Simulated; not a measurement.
From critical pressure p_c back to temperature T: silicon, its oxide and volatile SiO: active and passive oxidation, oxide removal in vacuum and hydrogen. Computed by a small Python program. Command: `OMP_NUM_THREADS=1 python calculate.py 3013741 3013742 out.jsonl sioeq inv`. One thread of a shared host (Intel(R) Xeon(R) Processor @ 2.30GHz), about 0.01 s of CPU time with the checks.

Ideal gases, pure solids, standard pressure 1e5 Pa; N_Si = 49.9 atoms/nm^3, N_ox = 22.1 SiO2/nm^3, masses SiO 44.085 u and O2 31.998 u.

Inputs (values chosen for the exercise, modelled on the Si-O-H system): dH of Si + SiO2 -> 2 SiO(g) = 686.2 kJ/mol; dS of Si + SiO2 -> 2 SiO(g) = 340 J/(mol K); total pressure p = 10000 Pa; oxidant fraction y = 72 ppm; gas diffusivity of the oxidant at 273 K and 1e5 Pa = 0.82 cm^2/s; diffusivity ratio D(SiO)/D(oxidant) = 0.59; boundary layer delta = 0.38 cm.

Ambient: H2O in hydrogen.

Constants: R = 8.314462618 J/(mol K); k_B = 1.380649e-23 J/K.

Method:
- At the Si/SiO2 contact p_eq(SiO) = 1e5 Pa x exp[-(dH - T dS)/(2 R T)].
- Wagner's model: across one boundary layer the oxidant flows in and SiO out, Si + H2O -> SiO + H2, so p_SiO(surface) = p_ox/ratio of diffusivities. Oxide forms when this reaches p_eq: p_c = [D(SiO)/D(ox)] p_eq. D = D0 (T/273)^1.75 (1e5/p); etch rate when active = D p_ox/(delta k_B T N_Si). The oxidant pressure at the surface is taken as zero.
- p_ox = y p.

Task: A run gave the result below. Find the temperature T, known to lie between 1300 and 1600 K.

critical pressure p_c = 3.961584 Pa

Result:

Each step takes the trial c = (a f_b - b f_a)/(f_b - f_a), f being the result less the target and a, b, c the logarithms of the listed values; c replaces end b, the old b replaces a if the sign of f changed, and otherwise f_a is halved.

Scan of the range:
```
temperature T (K)  critical pressure p_c (Pa)
1300                              7.32672e-01
1350                              2.37405e+00
1390                              5.72145e+00
1440                              1.60392e+01
1490                              4.19578e+01
1550                              1.22575e+02
1600                              2.81657e+02
```

False position (Illinois rule, in the logarithm of the input) inside the bracket:
```
step    end a    end b    trial  critical pressure p_c (Pa)
1     1350.00  1390.00  1368.82                     3.61456
2     1390.00  1368.82  1372.29                     3.90048
3     1390.00  1372.29  1373.43                     3.99933
4     1372.29  1373.43  1373.00                     3.96130
5     1373.43  1373.00  1373.00                     3.96158
6     1373.43  1373.00  1373.00                     3.96159
7     1373.00  1373.00  1373.00                     3.96158
```

Critical pressure p_c rises at every point of a 13-point scan of the range (every second point is shown), so one value fits; it is bracketed by 1350 and 1390. Answer: temperature T = 1373 K.
